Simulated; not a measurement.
Ellingham lines: oxide stability, oxygen pressures, gas ratios and reactions at interfaces. From log10 p(O2) of oxide 1 back to dS of oxide 1. Computed by a small Python program. Command: `OMP_NUM_THREADS=1 python calculate.py 3007953 3007954 out.jsonl elling inv`. One thread of a shared host (Intel(R) Xeon(R) Processor @ 2.30GHz), about 0.01 s of CPU time with the checks.

dG = dH - T dS with constant dH and dS, pure solids at unit activity unless said otherwise, pressures in bar. The gas reaction is 2 H2 + O2 -> 2 H2O. Melting, changes of phase, lower oxides and carbides, which would bend or add lines, are left out.

Inputs (values chosen for the exercise, modelled on NiO (oxide 1) and SiO2 (oxide 2)):

| quantity | value | unit |
|---|---|---|
| dH of oxide 1 | -471.6 | kJ/mol O2 |
| dH of oxide 2 | -913.3 | kJ/mol O2 |
| dS of oxide 2 | -170 | J/(mol K) |
| temperature T | 625 | K |

Reactions per mole of O2: 2 Ni + O2 -> oxide 1; Si + O2 -> oxide 2.

Constants: R = 8.314462618 J/(mol K).

Method. dG = dH - T dS; metal and oxide coexist at log10 p(O2) = dG/(R T ln 10).

Question. A run gave the result below. Find the dS of oxide 1, known to lie between -250 and -150 J/(mol K).

log10 p(O2) of oxide 1 = -30.48667

Answer.

Each step takes the trial c = (a f_b - b f_a)/(f_b - f_a), f being the result less the target; c replaces end b, the old b replaces a if the sign of f changed, and otherwise f_a is halved.

Scan of the range:

| dS of oxide 1 (J/(mol K)) | log10 p(O2) of oxide 1 |
|---|---|
| -250 | -26.3550 |
| -233 | -27.2430 |
| -217 | -28.0787 |
| -200 | -28.9667 |
| -183 | -29.8546 |
| -167 | -30.6904 |
| -150 | -31.5784 |

False position (Illinois rule) inside the bracket:

| step | end a | end b | trial | log10 p(O2) of oxide 1 |
|---|---|---|---|---|
| 1 | -183 | -167 | -170.900 | -30.48667 |

log10 p(O2) of oxide 1 falls at every point of a 13-point scan of the range (every second point is shown), so one value fits; it is bracketed by -183 and -167. The scan shows a straight line, so linear interpolation between any two rows gives the answer at once. Answer: dS of oxide 1 = -170.9 J/(mol K).
